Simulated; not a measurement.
Worked calculation: sheet resistance and Hall data of a diffused or implanted layer. Computed by a small Python program that keeps every step. Command: `OMP_NUM_THREADS=1 python calculate.py 3014948 3014949 out.jsonl layer walk`. One thread of a shared host (Intel(R) Xeon(R) Processor @ 2.30GHz), about 0.01 s of CPU time with the checks. Intermediate numbers are printed to about 5 digits and carried at full precision; extremes and crossings named in words are read from the listed rows.

Carriers are taken equal to the net active doping down to the junction (full ionisation, which deep dopants in wide-gap hosts do not reach; no spill-over, no depletion), and the Hall factor is 1.

Inputs (values chosen for the exercise, modelled on nitrogen in 4H-SiC): mu_min = 40.5 cm^2/(V s); mu_max = 953 cm^2/(V s); N_ref = 1.9e+17 1/cm^3; exponent alpha = 0.59; peak concentration N_0 = 4.2e+20 1/cm^3; length scale l = 47 nm; background doping N_B (opposite type) = 2.7e+14 1/cm^3; probe current I = 0.5 mA; magnetic field B = 0.5 T; solubility limit N_s = 7.6e+19 1/cm^3.

Profile: box. Activation: limited by solubility.

Constants: e = 1.602176634e-19 C.

## Dose and junction depth

N(x) = N_0 down to x_j = l, dose N_0 l.

dose = 1.9740e+15 1/cm^2

junction depth x_j = 47 nm

## Sheet values

Mobility mu = mu_min + (mu_max - mu_min)/(1 + (N_t/N_ref)^alpha), N_t = active doping + N_B; carriers n = active doping - N_B, active doping min(N, N_s). Integrals from x_0 (0 unless stated) to x_j by the midpoint rule on 400 even intervals: 1/R_s = e int n mu dx; sheet density n_s = int n dx; Hall sheet density (int n mu dx)^2/int n mu^2 dx; Hall mobility int n mu^2 dx/int n mu dx. Mean conductivity 1/(R_s x_j); mean mobility 1/(e n_s R_s).

sheet resistance R_s = 263.34 ohm

sheet density n_s = 3.5720e+14 1/cm^2

mean mobility = 66.354 cm^2/(V s)

Hall sheet density = 3.5720e+14 1/cm^2

Hall mobility = 66.354 cm^2/(V s)

mean conductivity 1/(R_s x_j) = 807.96 S/cm

Carriers amount to 18.1 % of the dose, the rest being above the solubility limit or compensated. A Hall measurement reports 100.0 % of n_s, exactly n_s for a uniform layer.

## What the probes read

Collinear four-point probe on a large thin layer: V = I R_s ln(2)/pi. Van der Pauw on a symmetric sample: R = R_s ln(2)/pi as well. Hall voltage V_H = I B/(e x Hall sheet density); tangent of the Hall angle V_H/(I R_s).

four-point voltage = 29.051 mV

Hall voltage = 0.43684 mV

tangent of the Hall angle = 0.0033177

## Shortcuts against the integral

Shortcuts: R_s = 1/(e Q mu) with the dose Q and the mobility at the (active) peak concentration; 1/(e n_s mu) with mu at N_t = n_s/x_j + N_B; 1/(e Q mu_max).

Sheet resistances:
```
method                                   R_s (ohm)  deviation (%)
integral                                    263.34          0.000
dose, mobility at the peak                   47.65        -81.905
n_s, mobility at the mean concentration     263.34          0.000
dose, mu_max                                  3.32        -98.740
```

The closest shortcut is «n_s, mobility at the mean concentration» (0.0 %). Counting inactive dopants as carriers underestimates R_s.

Checks made by the program: conductance integral against adaptive quadrature (relative difference below 1e-10).
